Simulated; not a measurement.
Silicon, its oxide and volatile SiO: active and passive oxidation, oxide removal in vacuum and hydrogen. Changing the oxidant fraction y. Computed by a small Python program. Command: `OMP_NUM_THREADS=1 python calculate.py 3029726 3029727 out.jsonl sioeq sweep`. One thread of a shared host (Intel(R) Xeon(R) Processor @ 2.30GHz), about 0.01 s of CPU time with the checks.

Ideal gases, pure solids, standard pressure 1e5 Pa; N_Si = 49.9 atoms/nm^3, N_ox = 22.1 SiO2/nm^3, masses SiO 44.085 u and O2 31.998 u.

Inputs (values chosen for the exercise, modelled on the Si-O-H system):

| quantity | value | unit |
|---|---|---|
| dH of Si + SiO2 -> 2 SiO(g) | 684.3 | kJ/mol |
| dS of Si + SiO2 -> 2 SiO(g) | 338 | J/(mol K) |
| temperature T | 1280 | K |
| total pressure p | 1 | Pa |
| sticking coefficient s | 0.0065 | - |
| evaporation coefficient alpha of SiO | 0.0095 | - |

Ambient: O2 at low pressure (molecular flow).

Constants: R = 8.314462618 J/(mol K); u = 1.6605390666e-27 kg; k_B = 1.380649e-23 J/K.

Method:
- At the Si/SiO2 contact p_eq(SiO) = 1e5 Pa x exp[-(dH - T dS)/(2 R T)].
- Molecular flow: each O2 that sticks makes two SiO. The surface stays bare (active) while 2 s p_ox/sqrt(M_O2) < alpha p_eq/sqrt(M_SiO), so p_c = alpha p_eq sqrt(M_O2/M_SiO)/(2 s). Etch rate when active = 2 s x flux of O2/N_Si.
- p_ox = y p.

One run for each value:

| oxidant fraction y (ppm) | temperature above which the surface stays bare (K) | etch rate at min(p_ox, p_c) (nm/min) | p_ox/p_c |
|---|---|---|---|
| 0.033 | 847 | 6.716e-06 | 7.230e-08 |
| 0.14 | 873 | 2.849e-05 | 3.067e-07 |
| 0.58 | 900 | 1.180e-04 | 1.271e-06 |
| 2.4 | 929 | 4.884e-04 | 5.258e-06 |
| 10 | 960 | 2.035e-03 | 2.191e-05 |
| 42 | 993 | 8.547e-03 | 9.202e-05 |
| 170 | 1028 | 3.460e-02 | 3.724e-04 |
| 720 | 1066 | 1.465e-01 | 1.577e-03 |
| 3000 | 1107 | 6.105e-01 | 6.573e-03 |

What does the table show, and why?

Over the rows, temperature above which the surface stays bare (K) rises from 847 to 1110 (exponent d ln y / d ln x 0.021 between the first rows and 0.026 between the last); etch rate at min(p_ox, p_c) (nm/min) rises from 6.72e-6 to 0.611 (exponent d ln y / d ln x about 1.0 throughout); p_ox/p_c rises from 7.23e-8 to 0.00657 (exponent d ln y / d ln x about 1.0 throughout). The exponent of etch rate at min(p_ox, p_c) stays at 1: supply-limited etching. Each decade of oxidant costs about 52 K in bake temperature on average, more at the hot end.
